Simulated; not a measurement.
# p-channel MOS with a buried SiGe layer: buried and surface channels, step by step

Numbers from a small program (`OMP_NUM_THREADS=1 python calculate.py 2042176 2042177 out.jsonl`; about 0.02 s on one thread of a shared Intel Xeon 2.30GHz). Printed values are rounded.

Gate, insulator, undoped silicon cap (tc), undoped SiGe layer (tw), n-type body with full ionisation. One permittivity for all semiconductor layers. u is the upward band bending at the top of the SiGe layer, where the buried holes p2 sit as a sheet; the surface holes p1 sit at the insulator. Each sheet is one two-dimensional band: p = D Vt ln(1 + exp(eta)), D = m m0 q/(pi hbar^2). E0 = Eg - Vt ln(Nc/Nd) is the height of the Fermi level above the valence edge in the neutral body. Cox = eps0 eox/tox.

Values chosen for this exercise; band and dielectric values close to those of silicon: temperature T = 300 K; band gap Eg = 1.13 eV; relative permittivity eps_r = 11.8; conduction-band density of states at T Nc = 2.84e19 cm^-3; relative permittivity of the gate insulator (close to silicon dioxide) eox = 3.9; insulator thickness tox = 1.1 nm; donor density of the body below the channel Nd = 5.8e17 cm^-3; flat-band voltage Vfb = 0.6 V; germanium fraction of the buried layer x = 0.33; valence-band offset per unit of x kv = 0.75 eV; silicon cap thickness tc = 1.4 nm; thickness of the SiGe layer tw = 3.4 nm; density-of-states mass of holes at the surface m1 = 0.5 m0; density-of-states mass of holes in the SiGe m2 = 0.24 m0; hole mobility at the surface u1 = 100 cm^2/(V s); hole mobility in the SiGe u2 = 330 cm^2/(V s); quantisation energy, taken equal in both channels Eq = 0.06 eV; gate voltage Vg = -1.15 V.

Constants: q = 1.602176634e-19 C, kB = 1.380649e-23 J/K, hbar = 1.054571817e-34 J s, m0 = 9.1093837015e-31 kg, Vt = kB T/q, eps0 = 8.8541878128e-14 F/cm where lengths are in cm. Results are converted to the units shown.

Range of the model: Fixed quantisation energies and sheet charges are rough: real levels rise with the field, and thin caps let the two channels merge.

## Starting value

u = 0.96 V.

u at the start = 0.96 V

## Iteration 1: new u

Depletion below the SiGe: u - Vt = q Nd W^2/(2 eps0 eps_r) + q Nd W tw/(eps0 eps_r); N_dep = Nd W; eta2 = (u + kv x - Eq - E0)/Vt; us = u + q (N_dep + p2) tc/(eps0 eps_r); eta1 = (us - Eq - E0)/Vt; Vg = Vfb - us - q (N_dep + p1 + p2)/Cox. Newton step u(new) = u - (Vg(u) - Vg)/s, s = dVg/du by central differences over 1e-6 V.

W = 42.5580 nm
N_dep = 2.46836e12 cm^-2
p2 = 1.18663e13 cm^-2
us = 1.26775 V
p1 = 3.72546e13 cm^-2
Vg(u) = -3.30073 V
s = -41.9567
u after iteration 1 = 0.908739 V

## Iteration 2: new u

As before.

W = 41.2863 nm
N_dep = 2.39461e12 cm^-2
p2 = 6.88867e12 cm^-2
us = 1.10804 V
p1 = 6.03193e12 cm^-2
Vg(u) = -1.28969 V
s = -29.6161
u after iteration 2 = 0.904022 V

## Course of the iteration

Stop when the step is below 1e-10 V, or after 40 iterations.

Course of the iteration:
```
iteration	u before the step (V)	step (V)
1	0.96	-0.0513
2	0.908739	-4.72e-3
3	0.904022	-4.12e-4
4	0.903610	-3.38e-6
5	0.903607	-2.27e-10
6	0.903607	< 1e-14
```

Converged in 6 iterations.

## Hole sheets and mean mobility

converged u = 0.903607 V

Depletion below the SiGe: u - Vt = q Nd W^2/(2 eps0 eps_r) + q Nd W tw/(eps0 eps_r); N_dep = Nd W; eta2 = (u + kv x - Eq - E0)/Vt; us = u + q (N_dep + p2) tc/(eps0 eps_r); eta1 = (us - Eq - E0)/Vt; Vg = Vfb - us - q (N_dep + p1 + p2)/Cox. Share p2/(p1 + p2); mean mobility (u1 p1 + u2 p2)/(p1 + p2); field in the cap q (N_dep + p2)/(eps0 eps_r).

p2 = 6.41371e12 cm^-2
p1 = 4.08089e12 cm^-2
share in the SiGe = 61.1144 %
mean mobility = 240.563 cm^2/(V s)
field in the cap = 1.34959 MV/cm
drop across the cap = 0.188943 V

The drop across the cap is 0.763 of the offset kv x = 0.247 eV, so the surface is the shallower well for holes.
